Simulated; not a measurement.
# Electron mobility of a polar semiconductor by Rode's iterative solution of the Boltzmann equation, step by step

A worked calculation. Computed by a small Python program that keeps every step. Command: `OMP_NUM_THREADS=1 python calculate.py 3019761 3019762 out.jsonl rode walk`. One thread of a shared host (Intel(R) Xeon(R) Processor @ 2.30GHz), about 0.01 s of CPU time with the checks. Intermediate numbers are printed to about 5 digits and carried at full precision; extremes and crossings named in words are read from the listed rows.

The distribution is f(E) + e F l(E) (-df/dE) cos(theta) for a weak field F, theta counted from the force; l(E) is a mean free path. Elastic processes enter by their momentum rate, polar optical phonons by out- and in-scattering terms. One valley only: where upper valleys lie close, measured mobilities are lower. The density n is prescribed, even where a narrow-gap material would have more intrinsic carriers.

Inputs (values chosen for the exercise, modelled on GaN):

| quantity | value | unit |
|---|---|---|
| effective mass m | 0.203 | m_0 |
| non-parabolicity alpha | 0.19 | 1/eV |
| static permittivity eps_s | 9.7 | - |
| high-frequency permittivity eps_inf | 5.3 | - |
| density rho | 6150 | kg/m^3 |
| sound velocity v_l | 7770 | m/s |
| acoustic deformation potential D_A | 8.1 | eV |
| optical phonon energy hbar w | 92.5 | meV |
| piezoelectric coupling K | 0.092 | - |
| electron density n | 3.1e+15 | 1/cm^3 |
| compensation ratio C | 0 | - |
| temperature T | 150 | K |
| grid points per phonon energy s | 10 | - |
| iteration cap | 200 | - |

Band: Kane. Elastic processes: acoustic, piezoelectric, impurity.

Constants: k_B = 8.617333262e-05 eV/K; m_0 = 9.1093837015e-31 kg; e = 1.602176634e-19 C; hbar = 1.054571817e-34 J s; eps_0 = 8.8541878128e-12 F/m; k_B = 1.380649e-23 J/K; hbar = 6.582119569e-16 eV s.

## Fermi level and screening

Kane band: hbar^2 k^2/(2 m) = E (1 + alpha E), speed v = hbar k/(m (1 + 2 alpha E)), states per spin, volume and energy g(E) = m k (1 + 2 alpha E)/(2 pi^2 hbar^2); overlap factors are set to 1. Masses are multiplied by m_0 and all formulas are in SI units. The reduced Fermi level eta = E_F/(k_B T) solves n = 2 Z int g f dE with f = 1/(1 + exp(x - eta)) (Z = 1 unless valleys are given); screening length L_s = sqrt(eps_s eps_0 k_B T/(e^2 dn/deta)), dn/deta = 2 Z int g f (1 - f) dE. Integrals over x = E/(k_B T) use 160 Gauss-Legendre points in u = sqrt(x) from 0 to sqrt(max(eta, 0) + 32). N_I = n (1 + C)/(1 - C).

reduced Fermi level eta = -5.5753

screening length L_s = 47.309 nm

ionised impurity density N_I = 3.10e+15 1/cm^3

## Rates on one ladder of the grid

Phonon occupation N_q = 1/(exp(hbar w/(k_B T)) - 1). Acoustic deformation potential (elastic, equipartition, absorption and emission together): 1/tau = 2 pi k_B T D_A^2 g(E)/(hbar rho v_l^2). Piezoelectric (elastic, unscreened, momentum relaxation): 1/tau = e^2 K^2 k_B T m (1 + 2 alpha E)/(2 pi eps_s eps_0 hbar^3 k), with alpha = 0 for a parabolic band. Singly charged impurities, momentum relaxation: 1/tau = N_I e^4 m (1 + 2 alpha E) Phi/(8 pi (eps_s eps_0)^2 hbar^3 k^3), with alpha = 0 for a parabolic band. Brooks-Herring: Phi = ln(1 + b) - b/(1 + b), b = 4 k^2 L_s^2. Polar optical, unscreened: W = e^2 w (1/eps_inf - 1/eps_s) m (1 + 2 alpha E') ln|(k + k')/(k - k')| / (4 pi eps_0 hbar^2 k), times N_q for absorption (E' = E + hbar w) and N_q + 1 for emission (E' = E - hbar w > 0), with alpha = 0 for a parabolic band; mean cosine of the angle <cos> = (k^2 + k'^2)/(2 k k') - 1/ln|(k + k')/(k - k')|. Energy grid E_j = (j + 1/2) hbar w/s, j = 0, 1, ..., up to (max(eta, 0) + 18) k_B T, so that E_j +/- hbar w are grid points; l = 0 beyond the grid; integrals are sums times the spacing. With f' = f(E'): out-scattering S_o = sum over absorption and emission of W (1 - f')/(1 - f); nu = sum of elastic rates; the in-scattering weights are c+ = W_abs <cos> (1 - f')/(1 - f) for E' = E + hbar w and c- likewise for emission.

Points j = s/2, s/2 + s, ... (the first seven rungs, or as many as the grid holds), rates in 1e12/s:

| E (meV) | v (m/s) | nu | S_o | c+ | c- |
|---|---|---|---|---|---|
| 50.875 | 2.9269e+05 | 0.59175 | 9.8537e-02 | 0.039912 | 0.000 |
| 143.375 | 4.7908e+05 | 0.61761 | 7.2192e+01 | 0.049812 | 29.204 |
| 235.875 | 5.9973e+05 | 0.72423 | 8.7440e+01 | 0.052424 | 47.771 |

Points one phonon energy apart are coupled only to each other, so the grid falls into s independent ladders.

## The first two iterations on one ladder of the grid

Iteration: l_new(E) = [v(E) + c+ l(E + hbar w) + c- l(E - hbar w)]/(nu + S_o), from l = 0.

l after iteration 1 (nm): 424.01  6.58  6.80

l after iteration 2 (all rungs but the last shown) (nm): 424.39  176.66

In-scattering lengthens l on the lowest rung by 0.1 % and on the second by 2584.8 % in this step.

## The whole iteration

mu = e sum g v l f (1 - f) / (3 k_B T sum g f) over the grid; stop when mu changes by less than 1e-8 of itself.

Course of the iteration:

| iteration | mu (cm^2/(V s)) | relative change |
|---|---|---|
| 1 | 9327.6 | 1.0000e+00 |
| 2 | 9348.2 | 2.2033e-03 |
| 3 | 9494.3 | 1.5381e-02 |
| 4 | 9494.6 | 3.1162e-05 |
| 5 | 9497.5 | 3.0641e-04 |
| 6 | 9497.5 | 5.8027e-07 |
| 7 | 9497.6 | 6.8692e-06 |
| 8 | 9497.6 | 1.2478e-08 |
| 9 | 9497.6 | 1.6629e-07 |
| 10 | 9497.6 | 2.9355e-10 |

mobility mu = 9497.6 cm^2/(V s)

iterations = 10

Converged in 10 iterations; mu rises at every step, from 9328 to 9498, since each step returns more of the forward-scattered current.

## Approximations against the iterative solution

Self-energy RTA: l = v/(nu + S_o), the first iteration. Momentum RTA: l = v/(nu + S_o - c+ v(E + hbar w)/v - c- v(E - hbar w)/v), listed only where the denominator is positive on the whole grid. The polar-only value solves the same system with nu = 0; the elastic value takes l = v/nu.

Mobilities:

| method | mu (cm^2/(V s)) | deviation (%) |
|---|---|---|
| iterative solution | 9498 | 0.00 |
| self-energy RTA | 9328 | -1.79 |
| momentum RTA | 10150 | 6.87 |
| polar phonons alone, exact | 91982 | 868.48 |
| elastic processes alone | 10826 | 13.98 |
| Matthiessen's rule on the last two | 9686 | 1.98 |

self-energy RTA mobility = 9327.6 cm^2/(V s)

polar-phonon mobility = 91982 cm^2/(V s)

elastic mobility = 10826 cm^2/(V s)

error of the self-energy RTA = -1.7890 %

The self-energy RTA is 1.8 % low: it counts every polar event as a full loss of current, a small error here because elastic scattering dominates. Here hbar w/k_B T = 7.16. Matthiessen's rule is 2.0 % high. The momentum RTA deviates by +6.9 %.

Checks made by the program: iterated mobility against a direct solution of the banded linear system (relative difference 4e-09).
